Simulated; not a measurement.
p-channel MOS with a buried SiGe layer: buried and surface channels: two steps of the calculation.

Gate, insulator, undoped silicon cap (tc), undoped SiGe layer (tw), n-type body with full ionisation. One permittivity for all semiconductor layers. u is the upward band bending at the top of the SiGe layer, where the buried holes p2 sit as a sheet; the surface holes p1 sit at the insulator. Each sheet is one two-dimensional band: p = D Vt ln(1 + exp(eta)), D = m m0 q/(pi hbar^2). E0 = Eg - Vt ln(Nc/Nd) is the height of the Fermi level above the valence edge in the neutral body. Cox = eps0 eox/tox.

Parameters, values chosen for the exercise; band and dielectric values close to those of silicon:

| symbol | value | unit | meaning |
|---|---|---|---|
| T | 300 | K | temperature |
| Eg | 1.14 | eV | band gap |
| eps_r | 11.8 |  | relative permittivity |
| Nc | 2.8e19 | cm^-3 | conduction-band density of states at T |
| eox | 3.9 |  | relative permittivity of the gate insulator (close to silicon dioxide) |
| tox | 5.9 | nm | insulator thickness |
| Nd | 1e18 | cm^-3 | donor density of the body below the channel |
| Vfb | 0.3 | V | flat-band voltage |
| x | 0.2 |  | germanium fraction of the buried layer |
| kv | 0.74 | eV | valence-band offset per unit of x |
| tc | 3 | nm | silicon cap thickness |
| tw | 10.7 | nm | thickness of the SiGe layer |
| m1 | 0.56 | m0 | density-of-states mass of holes at the surface |
| m2 | 0.23 | m0 | density-of-states mass of holes in the SiGe |
| u1 | 75 | cm^2/(V s) | hole mobility at the surface |
| u2 | 130 | cm^2/(V s) | hole mobility in the SiGe |
| Eq | 0.03 | eV | quantisation energy, taken equal in both channels |
| Vg | -2.21 | V | gate voltage |

Constants: q = 1.602176634e-19 C, kB = 1.380649e-23 J/K, hbar = 1.054571817e-34 J s, m0 = 9.1093837015e-31 kg, Vt = kB T/q, eps0 = 8.8541878128e-14 F/cm where lengths are in cm. Results are converted to the units shown.

Problem 1. New u. Depletion below the SiGe: u - Vt = q Nd W^2/(2 eps0 eps_r) + q Nd W tw/(eps0 eps_r); N_dep = Nd W; eta2 = (u + kv x - Eq - E0)/Vt; us = u + q (N_dep + p2) tc/(eps0 eps_r); eta1 = (us - Eq - E0)/Vt; Vg = Vfb - us - q (N_dep + p1 + p2)/Cox. Newton step u(new) = u - (Vg(u) - Vg)/s, s = dVg/du by central differences over 1e-6 V.

u at the start = 0.89 V

Find: W; N_dep; p2; us; p1; Vg(u); s; u after iteration 1.

Solution 1.

W = 24.54 nm
N_dep = 2.454e12 cm^-2
p2 = 3.893e11 cm^-2
us = 1.021 V
p1 = 5.055e11 cm^-2
Vg(u) = -1.637 V
s = -14.91
u after iteration 1 = 0.9284 V

Problem 2. Hole sheets and mean mobility. Share p2/(p1 + p2); mean mobility (u1 p1 + u2 p2)/(p1 + p2); field in the cap q (N_dep + p2)/(eps0 eps_r).

converged u = 0.90989156 V

Find: p2; p1; share in the SiGe; mean mobility; field in the cap; drop across the cap.

Solution 2.

p2 = 7.7519e11 cm^-2
p1 = 2.0311e12 cm^-2
share in the SiGe = 27.623 %
mean mobility = 90.193 cm^2/(V s)
field in the cap = 0.50074 MV/cm
drop across the cap = 0.15022 V

The drop across the cap is 1.02 of the offset kv x = 0.148 eV, so the surface is the deeper well for holes.

Range of the model: Fixed quantisation energies and sheet charges are rough: real levels rise with the field, and thin caps let the two channels merge.

A small program, about 0.02 s, one thread, Intel Xeon 2.30GHz (shared host): `OMP_NUM_THREADS=1 python calculate.py 2042105 2042106 out.jsonl`
